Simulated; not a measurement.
Worked calculation: competing polymorphs of an oxide film: bulk, surface, grain-boundary, dopant and field terms. Computed by a small Python program that keeps every step. Command: `OMP_NUM_THREADS=1 python calculate.py 3006710 3006711 out.jsonl polymorph walk`. One thread of a shared host (Intel(R) Xeon(R) Processor @ 2.30GHz), about 0.01 s of CPU time with the checks. Intermediate numbers are printed to about 6 digits and carried at full precision; extremes and crossings named in words are read from the listed rows.

Phases: monoclinic m (reference), polar orthorhombic o, tetragonal t. Free energies per formula unit (f.u.); 1 J/m^2 x angstrom^3/nm = 6.241509 meV.

Inputs (values chosen for the exercise, of the order of those of hafnia and zirconia):

| quantity | value | unit |
|---|---|---|
| energy of the polar phase o over m | 65 | meV/f.u. |
| energy of the tetragonal phase t over m | 90 | meV/f.u. |
| entropy of o over m | 0.0033 | meV/(f.u. K) |
| entropy of t over m | 0.066 | meV/(f.u. K) |
| surface energy of m | 3.28 | J/m^2 |
| surface energy of o | 2.96 | J/m^2 |
| surface energy of t | 2.79 | J/m^2 |
| grain-boundary energy over surface energy | 0.78 | - |
| volume per formula unit Omega | 33 | angstrom^3 |
| film thickness h | 30 | nm |
| grain radius R | 13 | nm |
| temperature T | 300 | K |
| dopant content x | 3.1 | % |
| shift of o per % of dopant | -4.7 | meV/f.u. |
| shift of t per % of dopant | -15 | meV/f.u. |
| polarisation of o | 51 | microcoulomb/cm^2 |
| field E | 0.92 | MV/cm |
| width sigma of ln R | 0.36 | - |
| interlayer thickness (SiO2) | 1.1 | nm |

Geometry: columnar grains in a film.

permittivities of m, o, t: 22  26  45

## Bulk terms

Bulk term b = H - T S + (shift) x, zero for m. The undoped bulk turns from m to t at T = H_t/S_t.

b (meV/f.u.): m 0.00, o 49.44, t 23.70

bulk m-t temperature = 1363.64 K

## Free energies of the grain

Area per volume: A = 2/h + f_b/R (two free faces; the side wall 2/R is shared by two grains and carries f_b gamma); G = b + gamma Omega A.

area per volume A = 0.126667 1/nm

G less G(m) (meV/f.u.): m 0.0000, o 41.0914, t 10.9161

G(o) - G(m) = 41.0914 meV/f.u.

G(t) - G(o) = -30.1752 meV/f.u.

The lowest phase is m, by 10.9 meV/f.u. over t, as in the bulk terms. Caution: this is an equilibrium ranking; real films often keep the phase that nucleates first on cooling from t.

## Crossing points

With G = b + gamma Omega A (b the bulk free energy per formula unit, A the area per volume), two phases i, j cross at A_ij = (b_j - b_i)/(Omega (gamma_i - gamma_j)); o has a window only if A_mo < A_ot.

A_mo = 0.750110 1/nm

A_ot = -0.735116 1/nm

A_mt = 0.234827 1/nm

o has no window: the sequence goes from m to t at A = 0.235 1/nm.

## Phase shares in a spread of grain sizes

Grain radii are log-normal by volume with median R and width sigma; the share with A above A* is that with radius below R*, R* = f_b/(A* - 2/h) (all grains if A* <= 2/h), share = (1/2) erfc[-ln(R*/R)/(sqrt 2 sigma)]. Effective permittivity of a layer of thickness h built of such grains, taken in parallel: sum of share x eps; EOT = interlayer + 3.9 h/eps.

volume shares: m 0.997900, o 0.000000, t 0.002100

share of o = 0

effective permittivity = 22.0483

equivalent oxide thickness = 6.40653 nm

One phase holds nearly all the volume.

## A field

The polar phase gains -P E Omega (1 microcoulomb/cm^2 x MV/cm x angstrom^3 = 0.006241509 meV); the dielectric term -(1/2) eps_0 (eps - 1) E^2 Omega is left out. Where t lies below o, o is reached at E_up = [G(o) - G(t)]/(P Omega), else 0.

gain P E Omega = 9.66410 meV/f.u.

G(t) - G(o) in the field = -20.5111 meV/f.u.

crossing field E_up = 2.87261 MV/cm

The field is too weak to reach o. m lies lower than both at zero field, so this holds only while m is avoided.

## Thickness series

Bulk term b = H - T S + (shift) x, zero for m. The median radius is held at R.

Against thickness:

| h (nm) | A at R (1/nm) | share m | share o | share t | eps | EOT (nm) |
|---|---|---|---|---|---|---|
| 3 | 0.726667 | 0.000000 | 0 | 1.00000 | 45.0000 | 1.36000 |
| 4 | 0.560000 | 0.000000 | 0 | 1.00000 | 45.0000 | 1.44667 |
| 6 | 0.393333 | 0.000000 | 0 | 1.00000 | 45.0000 | 1.62000 |
| 8 | 0.310000 | 0.000000 | 0 | 1.00000 | 45.0000 | 1.79333 |
| 11 | 0.241818 | 0.365382 | 0 | 0.63462 | 36.5962 | 2.27225 |
| 15 | 0.193333 | 0.927876 | 0 | 0.07212 | 23.6588 | 3.57265 |
| 22 | 0.150909 | 0.992456 | 0 | 0.00754 | 22.1735 | 4.96948 |
| 35 | 0.117143 | 0.998718 | 0 | 0.00128 | 22.0295 | 7.29624 |

From 3 to 35 nm the share of t goes from 1.00 to 0.00 and that of m from 0.00 to 1.00; o stays under 2 %. A at the median radius runs from 0.727 down to 0.117 1/nm, against the crossings A_mo = 0.750, A_ot = -0.735 and A_mt = 0.235; the majority phase is t in the thinnest film and m in the thickest.

## Dopant series

The formulas are those given above.

Against dopant content:

| x (%) | A_mo (1/nm) | A_ot (1/nm) | share m | share o | share t |
|---|---|---|---|---|---|
| 0.0 | 0.971168 | 0.17678 | 1.000000 | 0 | 0.00000 |
| 1.0 | 0.899859 | -0.11738 | 1.000000 | 0 | 0.00000 |
| 2.0 | 0.828550 | -0.41154 | 0.999999 | 0 | 0.00000 |
| 3.0 | 0.757241 | -0.70570 | 0.999026 | 0 | 0.00097 |
| 4.0 | 0.685932 | -0.99986 | 0.061127 | 0 | 0.93887 |
| 5.0 | 0.614623 | -1.29402 | 0.000000 | 0 | 1.00000 |
| 6.5 | 0.507659 | -1.73526 | 0.000000 | 0 | 1.00000 |
| 8.0 | 0.400696 | -2.17650 | 0.000000 | 0 | 1.00000 |
| 10.0 | 0.258078 | -2.76483 | 0.000000 | 0 | 1.00000 |

The dopant lowers t by 15 and o by 4.7 meV per %, so A_ot falls faster than A_mo. The share of o stays under 2 % at every content listed. t holds the majority from x = 4 % on.

Checks made by the program: equal free energies at A_mt (relative difference below 1e-10).
